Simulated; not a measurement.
Kronig-Penney superlattice by transfer matrices, step by step. Values are carried at full precision from step to step, so a last printed digit may differ when a step is redone from the rounded ones.

Wells (width a, potential 0, mass mw) alternate with barriers (width b, height V0, mass mb); period d = a + b; c = hbar^2/2m0. The vector (psi, psi'/m) is continuous, and a layer of thickness t carries it by M = [[cos kt, (m/k) sin kt], [-(k/m) sin kt, cos kt]] with k = sqrt(m (E - V)/c); for E < V, k = i kappa gives [[cosh, (m/kappa) sinh], [(kappa/m) sinh, cosh]] of kappa t. A Bloch state obeys cos(q d) = tr(Mb Mw)/2.

Constants: hbar^2/2m0 = 3.80998211 eV angstrom^2; hbar = 6.58211957e-16 eV s.

Parameters, chosen for this exercise (near those of a GaAs superlattice with barriers of AlAs, Gamma valley only: the X edge of AlAs, about 0.2 eV up, is left out; not measured data):
```
symbol  value   unit      meaning
a       27      angstrom  well width
b       7       angstrom  barrier width
V0      1.012   eV        barrier height
mw      0.0681  m0        mass in the wells
mb      0.152   m0        mass in the barriers
E       0.1648  eV        trial energy
F       20      kV/cm     field along the axis
```

## Layer matrices at one energy

Form the matrix of the well and of the barrier at E.

k in the well = 0.05427 1/angstrom
kappa in the barrier = 0.18385 1/angstrom

Mw (angstrom units):
```
          1        2
1   0.10521   1.2478
2  -0.79255  0.10521
```

Mb (angstrom units):
```
        1       2
1  1.9489  1.3830
2  2.0232  1.9489
```

## The matrix of one period

Multiply M = Mb Mw and take half the trace. If its size is at most 1, E lies in a miniband and q d = arccos(tr M/2); otherwise the state decays by exp(-arccosh|tr M/2|) a period.

M:
```
          1       2
1  -0.89106  2.5773
2   -1.3317  2.7296
```

tr M/2 = 0.9192
q d in a band, or the decay exponent in a gap = 0.405

E lies in a miniband; det M = 1.0000, as for any such product.

## Miniband edges

The edges are the energies where tr M/2 = +1 (q = 0) or -1 (q = pi/d); the first three minibands.

Minibands:
```
band  bottom (eV)  top (eV)  width (meV)
1          0.1597    0.3470        187.3
2          0.8412    1.4831        641.9
3          2.2277    3.5705       1342.8
```

1 miniband of these lies wholly below V0. The first gap is 494.2 meV wide; the single well of width a has E1 = 0.2375 eV, inside the first miniband.

## Dispersion along the axis

Solve tr M/2 = cos(q d) inside each miniband at q d/pi = 0, 1/6, ..., 1. The cosine form is E_bottom + (W/2)(1 - cos q d) with the true width W.

Energies (eV):
```
q d/pi  band 1  cosine form  band 2
0.000   0.1597       0.1597  1.4831
0.167   0.1682       0.1722  1.4169
0.333   0.1933       0.2065  1.2745
0.500   0.2327       0.2533  1.1198
0.667   0.2812       0.3002  0.9816
0.833   0.3268       0.3344  0.8803
1.000   0.3470       0.3470  0.8412
```

The cosine form, which holds for hopping between neighbouring wells alone, misses band 1 by at most 20.6 meV, 11 % of its width.

## Mass along the axis

With f(E) = tr M/2, 1 - (q d)^2/2 = 1 + f'(E_bottom)(E - E_bottom) gives m_z = -2 c f'/d^2 (f' by a central difference of 1e-6 eV at the bottom of band 1). The cosine form gives 4 c/(W d^2), W the width of band 1 between tr M/2 = +1 and -1.

f' = -15.94 1/eV
m_z = 0.1051 m0
m_z of the cosine form = 0.07038 m0
W = 187.31 meV

The mass along the axis is 1.54 times mw.

## In a field along the axis

One-band picture: ladder spacing e F d, Bloch frequency e F d/(2 pi hbar), and extent W/(e F) of a Stark state, with W the width of band 1; 1 kV/cm = 1e-5 V/angstrom.

e F d = 6.800 meV
Bloch frequency = 1.644 THz
W/(e F d) = 27.55 periods

The state spreads over about 28 periods.

## Checks

- Bottom of band 1 from 121 plane waves (the mass step taken by inverting the matrix of m) against the transfer matrix, eV: both 0.1597.

A small program: `OMP_NUM_THREADS=1 python calculate.py 1281931 1281932 out.jsonl`; about 0.06 s, one thread, shared Intel(R) Xeon(R) Processor @ 2.30GHz.
